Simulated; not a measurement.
Transient enhanced diffusion after implantation: plus-n interstitials, dissolving clusters and loss to the surface. Changing the depth of the damage R_p. Computed by a small Python program. Command: `OMP_NUM_THREADS=1 python calculate.py 3006915 3006916 out.jsonl ted sweep`. One thread of a shared host (Intel(R) Xeon(R) Processor @ 2.30GHz), about 0.01 s of CPU time with the checks.

The implant leaves n Q interstitials in clusters at depth R_p. While clusters last they hold the free interstitials at a supersaturation S = C_I/C_I*; interstitials drain to the surface, and the part f_I of the dopant diffusion that uses interstitials speeds up in proportion to S.

Inputs (values chosen for the exercise, modelled on phosphorus in silicon):
```
quantity                                        value      unit
dopant prefactor D0                              3.97    cm^2/s
dopant activation energy E                       3.68        eV
interstitial share f_I of the diffusion             1         -
prefactor of D_I C_I*                         1.6e+26  1/(cm s)
activation energy of D_I C_I*                    4.93        eV
prefactor S0 of the supersaturation           2.7e-05         -
energy E_S of the supersaturation                1.57        eV
implant dose Q                                8.5e+13    1/cm^2
interstitials kept per ion n                        1         -
surface recombination length L_s                  3.6        nm
starting width of the dopant profile sigma_0       40        nm
anneal (peak) temperature T                       875         C
hold time t                                      1200         s
```

Anneal: isothermal.

Constants: k_B = 8.617333262e-05 eV/K.

Method:
- D* = D0 exp(-E/(k_B T)); D_I C_I* = P0 exp(-E_I/(k_B T)); S = 1 + S0 exp(E_S/(k_B T)); flux to the surface J = D_I C_I* (S - 1)/(R_p + L_s); D/D* = f_I S + (1 - f_I)/S, taking vacancies as depleted to 1/S. 1 nm = 1e-7 cm.
- Temperatures in kelvin are T(C) + 273.15.
- The clusters last tau = n Q/J. If they dissolve fully at this T, the extra budget is (D/D* - 1) D* tau.
- Isothermal: T is constant for the time t. Integrate dN/dt = -J while N > 0 from N = n Q, and d(Dt)/dt = D* (D/D*) while N > 0, D* afterwards; sigma^2 = sigma_0^2 + 2 (Dt).

One run for each value:
```
depth of the damage R_p (nm)  duration tau (s)  extra budget if complete (cm^2)  final width sigma (nm)
2.0                                        6.2                        3.623e-13                   41.71
4.1                                        8.5                        4.982e-13                   42.03
8.4                                       13.2                        7.765e-13                   42.69
17.0                                      22.7                        1.333e-12                   43.97
35.0                                      42.6                        2.498e-12                   46.55
72.0                                      83.4                        4.892e-12                   51.43
150.0                                    169.4                        9.939e-12                   60.45
300.0                                    334.9                        1.964e-11                   74.81
```

What does the table show, and why?

Over the rows, duration tau (s) rises from 6.18 to 335 (exponent d ln y / d ln x 0.44 between the first rows and 0.98 between the last); extra budget if complete (cm^2) rises from 3.62e-13 to 1.96e-11 (exponent d ln y / d ln x 0.44 between the first rows and 0.98 between the last); final width sigma (nm) rises from 41.7 to 74.8 (exponent d ln y / d ln x 0.011 between the first rows and 0.31 between the last). Both scale with R_p + L_s, so well below L_s = 3.6 nm a shallower implant gains little.

Caution (all rows): a constant S is a simplification: real clusters ripen, so S falls during the anneal; extrinsic diffusion, dopant clustering and the effect of the surface on the dopant profile are ignored.
